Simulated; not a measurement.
Interstitial-substitutional diffusion of a fast metal impurity in a wafer (kick-out and dissociative mechanisms). Changing the wafer thickness d. Computed by a small Python program. Command: `OMP_NUM_THREADS=1 python calculate.py 3000248 3000249 out.jsonl kickout sweep`. One thread of a shared host (Intel(R) Xeon(R) Processor @ 2.30GHz), about 1 s of CPU time with the checks.

The metal moves as an interstitial A_i and dissolves on lattice sites either by kicking out a self-interstitial (A_i = A_s + I) or by filling a vacancy (A_i + V = A_s). With A_i at its solubility, local equilibrium and c = C_s/C_s*, self-interstitials and vacancies obey C_I/C_I* = 1/c and C_V/C_V* = c.

Inputs (values chosen for the exercise, loosely like those of a heavy transition metal in silicon):

| quantity | value | unit |
|---|---|---|
| prefactor of D_i C_i* | 3.6e+22 | 1/(cm s) |
| energy of D_i C_i* | 3.09 | eV |
| prefactor of D_I C_I* | 1.9e+26 | 1/(cm s) |
| energy of D_I C_I* | 4.92 | eV |
| prefactor of D_V C_V* | 5.6e+22 | 1/(cm s) |
| energy of D_V C_V* | 4.13 | eV |
| prefactor of the solubility C_s* | 2.2e+24 | 1/cm^3 |
| energy of C_s* | 2.11 | eV |
| temperature T | 900 | C |
| time t | 6800 | s |

Constants: k_B = 8.617333262e-05 eV/K.

Method:
- Each transport product and the solubility is prefactor x exp(-energy/(k_B T)). D_A = D_i C_i*/C_s*, D_K = D_I C_I*/C_s*, D_F = D_V C_V*/C_s*.
- Temperatures in kelvin are T(C) + 273.15.
- Pure kick-out: the centre rises as c_m = (2/d) sqrt(pi D_K t) while c_m is small. Pure dissociative or sink-rich cases give erfc profiles with depth 2 sqrt(D_F t) or 2 sqrt(D_A t). The short time that the interstitial metal needs to fill the wafer is neglected.
- In defect-free silicon dc/dt = d/dx [(D_K/c^2 + D_F) dc/dx], c = 1 at both faces.
- Numerical solution on half the wafer: 70 cells graded towards the face (edges at (d/2)(j/70)^2.5), flux = -gradient of the potential u = -D_K/c + D_F c, start c = 1e-4, stiff integration with tolerance 1e-6; results hold three digits (further zeros are padding). Metal per area = 2 C_s* x integral of c over the half wafer.

One run for each value:

| wafer thickness d (um) | centre value c, numerical | centre value c_m, closed form | metal dissolved per area (1/cm^2) |
|---|---|---|---|
| 100 | 0.2510 | 0.2502 | 7.40e+12 |
| 150 | 0.1670 | 0.1668 | 8.12e+12 |
| 250 | 0.1000 | 0.1001 | 8.94e+12 |
| 400 | 0.0626 | 0.0625 | 9.65e+12 |
| 600 | 0.0417 | 0.0417 | 1.02e+13 |
| 900 | 0.0278 | 0.0278 | 1.08e+13 |
| 1400 | 0.0179 | 0.0179 | 1.13e+13 |

Over the rows, centre value c, numerical falls from 0.251 to 0.0179 (exponent d ln y / d ln x about -1.0 throughout); centre value c_m, closed form falls from 0.250 to 0.0179 (exponent d ln y / d ln x about -1.00 throughout); metal dissolved per area (1/cm^2) rises from 7.40e12 to 1.13e13 (exponent d ln y / d ln x 0.23 between the first rows and 0.10 between the last). The exponent of centre value c, numerical stays at -1: the faces are the only sinks.
